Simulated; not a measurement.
# Worked calculation: nanowire ballistic transistor, top-of-the-barrier model

Numbers from a small program (`OMP_NUM_THREADS=1 python calculate.py 2400155 2400156 out.jsonl`; about 0.07 s on one thread of a shared Intel Xeon 2.30GHz). Printed values are rounded.

At the top of the source barrier, states moving towards the drain are filled by the source (Fermi level 0) and states moving back by the drain (Fermi level -q Vd); nothing scatters. U is the shift of the band edge there, set by the capacitances CG, CD and CS (the total) and by the charge. Parabolic one-dimensional subbands; the source is grounded.

Inputs (values chosen for the exercise); mass and valleys close to those of InGaAs: temperature T = 300 K; effective mass m = 0.0465 m0; valley degeneracy gv = 1; relative permittivity of the gate insulator eox = 22; insulator thickness tox = 2.1 nm; wire diameter d = 5 nm; offset of a second subband (0: none) dE = 0.19 eV; gate control CG/CS aG = 0.8; drain control CD/CS aD = 0.019; band edge at the barrier top above the source Fermi level at zero bias E0 = 0.37 eV; gate voltage Vg = 0.8 V; drain voltage Vd = 0.1 V.

Constants: q = 1.602176634e-19 C, kB = 1.380649e-23 J/K, hbar = 1.054571817e-34 J s, h = 6.62607015e-34 J s, m0 = 9.1093837015e-31 kg, Vt = kB T/q, eps0 = 8.8541878128e-14 F/cm where lengths are in cm. Results are converted to the units shown.

## Density of states, capacitances and charge at zero bias

N0 = gv sqrt(2 m kB T/pi)/hbar, CG = 2 pi eps0 eox/ln(1 + 2 tox/d), CS = CG/aG, n0 = n at U = 0 and Vd = 0. eta1 = -(E0 + U)/Vt, eta2 = eta1 - Vd/Vt, n = (N0/2)[F_(-1/2)(eta1) + F_(-1/2)(eta2)], F_(-1/2)(x) = (1/sqrt(pi)) int_0^infinity u^(-1/2)/(1 + exp(u - x)) du. Each F is summed over the two subbands, F(eta) + F(eta - dE/Vt), which share the mass. UL = -(aG Vg + aD Vd).

N0 = 1.002160e6 cm^-1
CG = 20.07190 pF/cm
CS = 25.08987 pF/cm
n0 = 0.6102245 cm^-1
UL = -0.6419 eV

## Iteration 1: self-consistent potential at the barrier top

U at the start (U = UL) = -0.6419 eV

eta1 = -(E0 + U)/Vt, eta2 = eta1 - Vd/Vt, n = (N0/2)[F_(-1/2)(eta1) + F_(-1/2)(eta2)], F_(-1/2)(x) = (1/sqrt(pi)) int_0^infinity u^(-1/2)/(1 + exp(u - x)) du. Each F is summed over the two subbands, F(eta) + F(eta - dE/Vt), which share the mass. U(out) = UL + q (n - n0)/CS. U(new) = U + 0.2 (U(out) - U).

eta1 = 10.51756
eta2 = 6.649389
n = 4.413969e6 cm^-1
U(out) = -0.6137135 eV
U after iteration 1 = -0.6362627 eV

## Iteration 2: self-consistent potential at the barrier top

As before.

eta1 = 10.29950
eta2 = 6.431328
n = 4.301676e6 cm^-1
U(out) = -0.6144306 eV
U after iteration 2 = -0.6318963 eV

## Course of the iteration: self-consistent potential at the barrier top

Stop when U changes by less than 1e-9 eV, or after 90 iterations.

Course of the iteration:

| iteration | U (eV) | \|change\| (eV) |
|---|---|---|
| 1 | -0.6362627 | 5.64e-3 |
| 2 | -0.6318963 | 4.37e-3 |
| 3 | -0.6285129 | 3.38e-3 |
| 4 | -0.6258907 | 2.62e-3 |
| 5 | -0.6238579 | 2.03e-3 |
| 6 | -0.6222819 | 1.58e-3 |
| 7 | -0.6210600 | 1.22e-3 |
| 8 | -0.6201125 | 9.47e-4 |
| 9 | -0.6193779 | 7.35e-4 |
| ... | ... | ... |
| 55 | -0.6168404 | 6.12e-9 |
| 56 | -0.6168403 | 4.75e-9 |
| 57 | -0.6168403 | 3.68e-9 |
| 58 | -0.6168403 | 2.86e-9 |
| 59 | -0.6168403 | 2.22e-9 |
| 60 | -0.6168403 | 1.72e-9 |
| 61 | -0.6168403 | 1.33e-9 |
| 62 | -0.6168403 | 1.03e-9 |
| 63 | -0.6168403 | 8.01e-10 |

Converged in 63 iterations. At the end each change is about 0.78 times the one before: linear convergence.

## Current, mean velocity and share of the gate voltage

converged U = -0.6168403 eV

N0 = gv sqrt(2 m kB T/pi)/hbar, CG = 2 pi eps0 eox/ln(1 + 2 tox/d), CS = CG/aG, n0 = n at U = 0 and Vd = 0. eta1 = -(E0 + U)/Vt, eta2 = eta1 - Vd/Vt, n = (N0/2)[F_(-1/2)(eta1) + F_(-1/2)(eta2)], F_(-1/2)(x) = (1/sqrt(pi)) int_0^infinity u^(-1/2)/(1 + exp(u - x)) du. Each F is summed over the two subbands, F(eta) + F(eta - dE/Vt), which share the mass. I = gv (2 q^2/h) Vt [ln(1 + exp eta1) - ln(1 + exp eta2)], summed over both subbands. Mean velocity I/(q n). CQ = (q/Vt) dn/d(eta1); the band edge follows the gate as -dU/dVg = aG/(1 + CQ/CS).

eta1 = 9.548210
n = 3.924311e6 cm^-1
I = 12.01056 uA
mean velocity = 1.910246e7 cm/s
CQ = 3.071891 pF/cm
-dU/dVg = 0.7127358 eV/V

The carriers from the source are degenerate (eta1 = 9.55), and the mean velocity is 0.766 times vT = sqrt(2 kB T/(pi m)) = 2.50e7 cm/s. The drain fills a good part of the returning states, which lowers the mean.
